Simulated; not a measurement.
Formation energy of a charged point defect from supercell energies. Inputs raised by 10 %, one at a time. Computed by a small Python program. Command: `OMP_NUM_THREADS=1 python calculate.py 3000541 3000542 out.jsonl formation sens`. One thread of a shared host (Intel(R) Xeon(R) Processor @ 2.30GHz), about 0.01 s of CPU time with the checks.

The host is a compound AB. Making the defect adds n_A = -1, n_B = 0 atoms to the cell. All total energies are inputs. E_F is counted from the valence-band maximum (VBM); x = 0 is A-rich and x = 1 B-rich growth.

Inputs (values chosen for the exercise, with gap and screening modelled on 4H-SiC): gap E_g = 3.29 eV; E_VBM of the host cell = 1.747 eV; potential alignment dV = 0.1 eV; dielectric constant eps = 9.44; cell length L = 9.97 angstrom; mu_A of the pure element = -3.117 eV; formation enthalpy dH of AB = -0.991 eV; growth condition x = 0.73; Fermi level E_F = 2.8 eV; temperature T = 600 K; site density N_s = 2.4e+22 cm^-3.

Defect: vacancy of A. Supercell lattice: bcc.

charge states q: [1, 0, -1]

E(defect, q) - E(host), in the order of q (eV): [0.949, 5.842, 10.119]

Constants: e^2/(4 pi eps_0) = 14.39964548 eV angstrom; k_B = 8.617333262e-05 eV/K.

Method:
- dmu_A = x dH and dmu_B = (1 - x) dH, so that dmu_A + dmu_B = dH; mu = mu(element) + dmu.
- The reservoir term is sum n_i mu_i.
- Image-charge correction of a point charge in a neutralising background: E_corr = q^2 alpha e^2/(4 pi eps_0) / (2 eps L), alpha = 2.888462 for a bcc array with L the cube root of the volume.
- E_f(q, E_F) = [E(defect, q) - E(host)] - sum n_i mu_i + q (E_VBM + dV + E_F) + E_corr(q).
- eps(q/q-1) = E_f(q - 1, 0) - E_f(q, 0).
- E_f(q, E_F) = E_f(q, 0) + q E_F.
- c_q = N_s exp(-E_f(q, E_F)/k_B T), with all degeneracy factors one and no vibrational entropy.

Runs:
```
input moved                         from       to  level (+1/0) (eV)  level (0/-1) (eV)  lowest formation energy (eV)  total concentration (cm^-3)
base run                               -        -              2.825              2.651                         1.853                    7.571e+06
dielectric constant eps             9.44   10.384              2.845              2.631                         1.832                    1.099e+07
cell length L (angstrom)            9.97   10.967              2.845              2.631                         1.832                    1.099e+07
growth condition x                  0.73    0.803              2.825              2.651                         1.780                    3.067e+07
Fermi level E_F (eV)                 2.8     3.08              2.825              2.651                         1.573                    1.485e+09
temperature T (K)                    600      660              2.825              2.651                         1.853                    2.033e+08
formation enthalpy dH of AB (eV)  -0.991  -1.0901              2.825              2.651                         1.780                    3.067e+07
potential alignment dV (eV)          0.1     0.11              2.815              2.641                         1.843                    8.874e+06
```

Exponents ln(y'/y) / ln(x'/x):
```
input                        level (+1/0)  level (0/-1)  lowest formation energy  total concentration
dielectric constant eps             0.074         -0.08                   -0.114                3.910
cell length L                       0.074         -0.08                   -0.114                3.910
growth condition x                  0.000          0.00                   -0.418               14.680
Fermi level E_F                     0.000          0.00                   -1.719               55.384
temperature T                       0.000          0.00                    0.000               34.525
formation enthalpy dH of AB         0.000          0.00                   -0.418               14.680
potential alignment dV             -0.037         -0.04                   -0.057                1.666
```

Which inputs matter most for each result?

Among the inputs moved here: level (+1/0) answers most in size to dielectric constant eps (exponent +0.074), and about equally to cell length L (+0.074); its exponent is below 0.0005 for growth condition x, Fermi level E_F, temperature T, formation enthalpy dH of AB. level (0/-1) answers most in size to dielectric constant eps (exponent -0.080), and about equally to cell length L (-0.080); its exponent is below 0.0005 for growth condition x, Fermi level E_F, temperature T, formation enthalpy dH of AB. lowest formation energy answers most in size to Fermi level E_F (exponent -1.719), next to growth condition x (-0.418); its exponent is below 0.0005 for temperature T. total concentration answers most in size to Fermi level E_F (exponent +55.384), next to temperature T (+34.525).

Caution (all rows): E_f at E_F = 0 is negative for at least one charge state, so in equilibrium E_F cannot reach the valence-band maximum. Caution (all rows): the one-electron levels are out of order (negative U): at least one middle charge state is skipped, and the transition past it moves two or more electrons at once.

Extremes, crossings and ranges named in words are read from the listed rows.
